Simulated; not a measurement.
Which input was changed? Model: Ellingham lines: oxide stability, oxygen pressures, gas ratios and reactions at interfaces. Computed by a small Python program. Command: `OMP_NUM_THREADS=1 python calculate.py 3031028 3031029 out.jsonl elling which`. One thread of a shared host (Intel(R) Xeon(R) Processor @ 2.30GHz), about 0.03 s of CPU time with the checks.

dG = dH - T dS with constant dH and dS, pure solids at unit activity unless said otherwise, pressures in bar. The gas reaction is 2 CO + O2 -> 2 CO2. Melting, changes of phase, lower oxides and carbides, which would bend or add lines, are left out.

Inputs (values chosen for the exercise, modelled on Ta2O5 (oxide 1) and SiO2 (oxide 2)):
```
quantity                                      value       unit
dH of oxide 1                                -809.2  kJ/mol O2
dS of oxide 1                                  -169  J/(mol K)
dH of oxide 2                                -913.1  kJ/mol O2
dS of oxide 2                                  -179  J/(mol K)
dH of the gas reaction                         -565  kJ/mol O2
dS of the gas reaction                         -174  J/(mol K)
metal atoms per O2 in oxide 1, n                0.8          -
activity of metal 1 in an alloy               0.029          -
temperature T                                   850          K
gas ratio supplied, reducing over oxidising     1.8          -
dH of 2 C + O2 -> 2 CO                         -223  kJ/mol O2
dS of 2 C + O2 -> 2 CO                          175  J/(mol K)
```

Reactions per mole of O2: 4/5 Ta + O2 -> oxide 1; Si + O2 -> oxide 2. Gas buffer: CO/CO2.

Constants: R = 8.314462618 J/(mol K).

Method:
- dG = dH - T dS; metal and oxide coexist at log10 p(O2) = dG/(R T ln 10).
- Metal 2 + oxide 1 -> metal 1 + oxide 2 has dG_x = dG_2 - dG_1 per mole of O2 moved. With metal 1 dissolved at activity a the reaction gains n R T ln a; it is at equilibrium for log10 a* = -dG_x/(n R T ln 10). The lines cross at T_x = (dH_2 - dH_1)/(dS_2 - dS_1).
- log10 p(O2) of the gas = dG_gas/(R T ln 10) - 2 log10(ratio); an oxide is in equilibrium with the ratio log10 r* = (dG_gas - dG_oxide)/(2 R T ln 10).

Task: One of these inputs alone was changed, within the range given: dH of oxide 1 (-1618 to -404.6); dH of oxide 2 (-1826 to -456.6); dS of oxide 2 (-358 to -89.5); gas ratio supplied, reducing over oxidising (0.9 to 3.6). Which one, and to what value?

Results:
```
run     dG_x, pure metals (kJ/mol O2)  log10 r* of oxide 1  log10 r* of oxide 2
before                          -95.4             7.633790             10.56502
after                          -203.6             4.309274             10.56502
```

Result:

Each candidate set to reproduce dG_x, pure metals, and what it then gives:
```
candidate                                     range searched  value needed  log10 r* of oxide 1  log10 r* of oxide 2
dH of oxide 1 (kJ/mol O2)                    -1618 to -404.6        -701.0               4.3093               10.565
dH of oxide 2 (kJ/mol O2)                    -1826 to -456.6         -1021               7.6338               13.890
dS of oxide 2 (J/(mol K))                      -358 to -89.5  out of reach                    -                    -
gas ratio supplied, reducing over oxidising       0.9 to 3.6     no effect                    -                    -
```

Only dH of oxide 1 fits every result: it went from -809.2 to -701 kJ/mol O2. The next best candidate, dH of oxide 2, misses one result by 77 %.

Caution: at 1 bar of CO this gas lies below the carbon line and would drop soot, so the ratio cannot be held.
